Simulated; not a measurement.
Stepped quantum well by finite differences, step by step. Values are carried at full precision from step to step, so a last printed digit may differ when a step is redone from the rounded ones.

Finite differences on points z_i at the centres of cells of width h: H_ii = (c/h^2)(1/m_(i-1/2) + 1/m_(i+1/2)) + V_i, H_(i,i+1) = -(c/h^2)/m_(i+1/2), where m_(i+1/2) is the mean of the masses at the two points (the end values are repeated outwards), psi = 0 on the points beyond both ends, c = hbar^2/2m0. The field adds e F (z - z0) with z0 the middle of the structure; 1 kV/cm = 1e-5 eV/angstrom.

Constants: hbar^2/2m0 = 3.80998211 eV angstrom^2.

Values chosen for the exercise (near those of a GaAs well in AlAs, Gamma valley only: the X edge of AlAs, about 0.2 eV up, is left out; not measured data): layers = ((36, 1.003, 0.143), (24, 0, 0.0679), (48, 0.431, 0.1002), (36, 1.003, 0.143)) (each layer: thickness in angstrom, band edge in eV, mass in m0); F = 0 kV/cm (field along z); h = 12 angstrom (cell width of the coarse grid); hf = 0.75 angstrom (cell width of the fine grid).

## The coarse grid

List the points, the potential with the field, and the masses.

Grid:
```
i   z (angstrom)  V (eV)  m (m0)
1            6.0  1.0030  0.1430
2           18.0  1.0030  0.1430
3           30.0  1.0030  0.1430
4           42.0  0.0000  0.0679
5           54.0  0.0000  0.0679
6           66.0  0.4310  0.1002
7           78.0  0.4310  0.1002
8           90.0  0.4310  0.1002
9          102.0  0.4310  0.1002
10         114.0  1.0030  0.1430
11         126.0  1.0030  0.1430
12         138.0  1.0030  0.1430
```

## The tridiagonal Hamiltonian

Form the diagonal and the neighbouring elements; V in the grid already includes the field.

diagonal H_ii (eV): [1.3730, 1.3730, 1.4389, 0.6406, 0.7045, 1.0098, 0.9591, 0.9591, 0.9126, 1.4056, 1.3730, 1.3730]

H_(i,i+1) (eV): [-0.1850, -0.1850, -0.2509, -0.3897, -0.3148, -0.2641, -0.2641, -0.2641, -0.2176, -0.1850, -0.1850]

## Lowest levels on the coarse grid

Diagonalise the symmetric tridiagonal matrix; give the three lowest levels and the weights u_i^2 (sum 1) of the two lowest.

levels (eV): [0.1879, 0.5215, 0.7237]

weights on the points:
```
             1      2      3      4      5      6      7      8      9     10     11     12
level 1  0.000  0.000  0.018  0.426  0.452  0.087  0.014  0.002  0.000  0.000  0.000  0.000
level 2  0.000  0.000  0.004  0.051  0.001  0.070  0.273  0.361  0.224  0.015  0.001  0.000
```

## Halving the cell width

The same with h, h/2, ..., h/32. The end points move with h, since psi vanishes half a cell beyond the structure. Richardson value (4 E(h/32) - E(h/16))/3.

Convergence:
```
cell (angstrom)  points  E1 (eV)  E2 (eV)  E1 - finest (meV)
12.0000              12  0.18786  0.52146            -45.075
6.0000               24  0.21931  0.53300            -13.625
3.0000               48  0.22937  0.53655             -3.566
1.5000               96  0.23207  0.53750             -0.862
0.7500              192  0.23276  0.53774             -0.173
0.3750              384  0.23293  0.53780              0.000
```

Richardson values of E1, E2 (eV): [0.23299, 0.53782]

The coarse grid is 45.1 meV too low in E1. The last differences between rows shrink by a factor 4.0 (4 for a pure h^2 error, 2 for one linear in h).

## Positions and dipoles on the fine grid

With h sum psi^2 = 1: <z - z0> of three levels, |z_12| and |z_13|, the mass m1 from 1/m1 = <1|1/m|1>, and f_1j = (m1/c)(E_j - E_1) z_1j^2.

levels (eV): [0.2328, 0.5377, 0.7880]

<z - z0> (angstrom): [-20.8, 13.0, 5.4]

|z_12|, |z_13| (angstrom): [6.89, 6.05]

m1 = 0.0738 m0

f_12, f_13: [0.280, 0.393]

Parity is broken, so the 1-3 transition is allowed, with 1.4 times the strength of 1-2. E2 - E1 = 305.0 meV, a wavelength of 4.1 micrometre (hc = 1239.841984 eV nm).

## Checks

- E1 at zero field on the grid h/32 against transfer matrices between the same hard ends, eV: 0.2329 against 0.2330.

A small program; command `OMP_NUM_THREADS=1 python calculate.py 1282594 1282595 out.jsonl`; about 0.02 s on one thread of a shared Intel(R) Xeon(R) Processor @ 2.30GHz.
